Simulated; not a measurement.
Inside a calculation: Schottky barriers and band offsets from neutrality levels. Values are carried at full precision from step to step, so a last printed digit may differ when a step is redone from the rounded ones.

Pinning factor S = 1/(1 + 0.1 (eps - 1)^2); depth of the neutrality level below vacuum PhiN = chi + Eg - EN. Barrier for electrons phi_n = S (WM - PhiN) + (PhiN - chi), for holes phi_p = Eg - phi_n; effective work function PhiN + S (WM - PhiN).

Constants: e^2/(4 pi eps0) = 14.39964547 eV angstrom.

Values chosen for the exercise:
- Eg1 = 1.1 eV (gap of material 1, near Si)
- chi1 = 4.16 eV (its electron affinity)
- eps1 = 12.21 (its optical dielectric constant)
- EN1 = 0.3 eV (its neutrality level above the valence top)
- WM = 5.18 eV (work function of a metal)
- Eg2 = 8.89 eV (gap of material 2, near SiO2)
- chi2 = 0.88 eV (its electron affinity)
- eps2 = 2.26 (its optical dielectric constant)
- EN2 = 4.84 eV (its neutrality level above the valence top)
- dl = 4.6 angstrom (width of the interface dipole layer)
- ei = 1 (its dielectric constant)

## Barrier of a metal contact

Compare with the Schottky-Mott value WM - chi (S = 1) and full pinning (S = 0).

S = 0.0737
PhiN = 4.960 eV
phi_n = 0.816 eV
phi_p = 0.284 eV
phi_n for S = 1 and S = 0 (eV): [1.020, 0.800]

The barrier lies 7 % of the way from the pinned to the Schottky-Mott value.

## Band offsets of two materials

Offset of the conduction edges, dEc = Ec(2) - Ec(1) = (chi1 - PhiN1) - (chi2 - PhiN2) + S (PhiN1 - PhiN2), PhiN = chi + Eg - EN, S = 1/(1 + 0.1 (eps - 1)^2) of the material with the wider gap; dEv = Ev(1) - Ev(2) = Eg2 - Eg1 - dEc.

Compare with the affinity rule (S = 1) and aligned neutrality levels (S = 0).

PhiN1, PhiN2 (eV): [4.960, 4.930]

S = 0.8630
dEc = 3.276 eV
dEv = 4.514 eV
dEc for S = 1 and S = 0 (eV): [3.280, 3.250]

As a gate insulator on material 1, material 2 should offer 1 eV at each edge; it does at both (smaller barrier 3.28 eV, for electrons).

## The density of gap states that S implies

S and PhiN are those of material 1, from the metal contact. In the picture of a dipole layer, S = 1/(1 + 4 pi (e^2/4 pi eps0) D dl/ei) with D states per area and energy. The charge in the gap states is D (WM - PhiN) S electrons missing per area, and the dipole step is (1 - S)(WM - PhiN). 1 angstrom^-2 = 1e16 cm^-2.

D = 1.510e+14 1/(cm^2 eV)
electrons missing from the gap states (negative: in excess) = 2.45e+12 cm^-2
dipole step = 0.204 eV

A surface holds about 1e15 atoms per cm^2, so 0.2 % of an electron per atom makes this step.

## Checks

- Offset for S = 1 against the difference of the affinities (eV): both 3.280.

Run: a small program, `OMP_NUM_THREADS=1 python calculate.py 1850711 1850712 out.jsonl`; Intel(R) Xeon(R) Processor @ 2.30GHz, one thread, shared host; about 0.01 s of CPU time with all checks.
